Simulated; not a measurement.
Worked calculation: silicon, its oxide and volatile SiO: active and passive oxidation, oxide removal in vacuum and hydrogen. Computed by a small Python program that keeps every step. Command: `OMP_NUM_THREADS=1 python calculate.py 3008589 3008590 out.jsonl sioeq walk`. One thread of a shared host (Intel(R) Xeon(R) Processor @ 2.30GHz), about 0.01 s of CPU time with the checks. Intermediate numbers are printed to about 6 digits and carried at full precision; extremes and crossings named in words are read from the listed rows.

Ideal gases, pure solids, standard pressure 1e5 Pa; N_Si = 49.9 atoms/nm^3, N_ox = 22.1 SiO2/nm^3, masses SiO 44.085 u and O2 31.998 u.

Inputs (values chosen for the exercise, modelled on the Si-O-H system):
```
quantity                                             value       unit
dH of Si + SiO2 -> 2 SiO(g)                          698.1     kJ/mol
dS of Si + SiO2 -> 2 SiO(g)                            331  J/(mol K)
dH of Si + 2 H2O -> SiO2 + 2 H2                     -417.3     kJ/mol
dS of Si + 2 H2O -> SiO2 + 2 H2                      -64.5  J/(mol K)
temperature T                                         1180          K
total pressure p                                     10000         Pa
oxidant fraction y                                    0.12        ppm
gas diffusivity of the oxidant at 273 K and 1e5 Pa    0.73     cm^2/s
diffusivity ratio D(SiO)/D(oxidant)                   0.73          -
boundary layer delta                                   1.1         cm
oxide thickness d                                        2         nm
evaporation coefficient alpha of SiO                  0.07          -
```

Ambient: H2O in hydrogen.

Constants: R = 8.314462618 J/(mol K); u = 1.6605390666e-27 kg; k_B = 1.380649e-23 J/K; e = 1.602176634e-19 C; N_A = 6.02214076e+23 1/mol.

## SiO pressure over Si and SiO2

At the Si/SiO2 contact p_eq(SiO) = 1e5 Pa x exp[-(dH - T dS)/(2 R T)]. Free evaporation: flux = alpha p_eq/sqrt(2 pi M k_B T); two SiO remove one SiO2, so the oxide thins at flux/(2 N_ox).

p_eq(SiO) = 0.0156205 Pa

evaporation flux = 12.6313 1/(nm^2 s)

thinning rate = 0.285777 nm/s

time to remove the oxide in vacuum = 6.99847 s

p_eq rises a decade for each 76 K. Caution: real oxides go by voids that nucleate and spread, which takes longer than uniform thinning.

## Active or passive

At the Si/SiO2 contact p_eq(SiO) = 1e5 Pa x exp[-(dH - T dS)/(2 R T)]. Wagner's model: across one boundary layer the oxidant flows in and SiO out, Si + H2O -> SiO + H2, so p_SiO(surface) = p_ox/ratio of diffusivities. Oxide forms when this reaches p_eq: p_c = [D(SiO)/D(ox)] p_eq. D = D0 (T/273)^1.75 (1e5/p); etch rate when active = D p_ox/(delta k_B T N_Si). The oxidant pressure at the surface is taken as zero. p_ox = y p.

oxidant pressure p_ox = 0.0012 Pa

critical pressure p_c = 0.0114029 Pa

p_ox/p_c = 0.105236

etch rate at min(p_ox, p_c) = 0.0761563 nm/min

temperature above which the surface stays bare = 1109.77 K

Active: the surface is free of oxide and is etched in step with the oxidant pressure.

## Can hydrogen reduce the oxide directly?

Si + 2 H2O = SiO2 + 2 H2 is in equilibrium at p(H2O)/p(H2) = exp[(dH - T dS)/(2 R T)].

equilibrium water fraction = 0.0280853 ppm

p_c over the pressure for direct reduction = 40.6010

Direct reduction needs under 0.028 ppm of water, whereas the SiO route tolerates 1.1 ppm: a hydrogen bake cleans through SiO, helped by low total pressure.

## Removing the oxide in this ambient

The net loss of SiO is the evaporation flux alpha p_eq/sqrt(2 pi M k_B T) in series with diffusion, D(SiO) p_eq/(delta k_B T) with D(SiO) = ratio x D0 (T/273)^1.75 (1e5/p), less the oxidant supply, p_ox/p_c times that diffusion flux; time = 2 N_ox d/flux; none if the net flux is not positive (shown as 0).

net flux of SiO = 0.511144 1/(nm^2 s)

bake time = 172.946 s

The bake takes 25 times as long as in vacuum.

## The boundary against temperature

The formulas are those given above.

Boundary:
```
T (K)  p_eq(SiO) (Pa)     p_c (Pa)  p_c/p (ppm)  largest etch rate, at p_ox = p_c (nm/min)  state at p_ox
973       8.06475e-06  5.88727e-06  5.88727e-04                                3.23304e-04        passive
1048      1.76839e-04  1.29093e-04  1.29093e-02                                7.49525e-03        passive
1123      2.56714e-03  1.87402e-03  1.87402e-01                                1.14596e-01         active
1198      2.66591e-02  1.94611e-02  1.94611e+00                                1.24918e+00         active
1273      2.10124e-01  1.53391e-01  1.53391e+01                                1.03047e+01         active
1348      1.31624e+00  9.60853e-01  9.60853e+01                                6.73810e+01         active
1423      6.79507e+00  4.96040e+00  4.96040e+02                                3.62271e+02         active
1498      2.97627e+01  2.17268e+01  2.17268e+03                                1.64908e+03         active
```

From 973 to 1498 K the tolerated oxidant rises by 6.6 decades, with the slope dH/2 = 3.62 eV. The given ambient is active in 6 of the eight rows. At 973 K a bare surface needs under 5.9e-6 Pa of oxidant, which is why cool epitaxy needs ultraclean gas, low pressure or high vacuum.

Checks made by the program: van 't Hoff slope (relative difference below 1e-10).
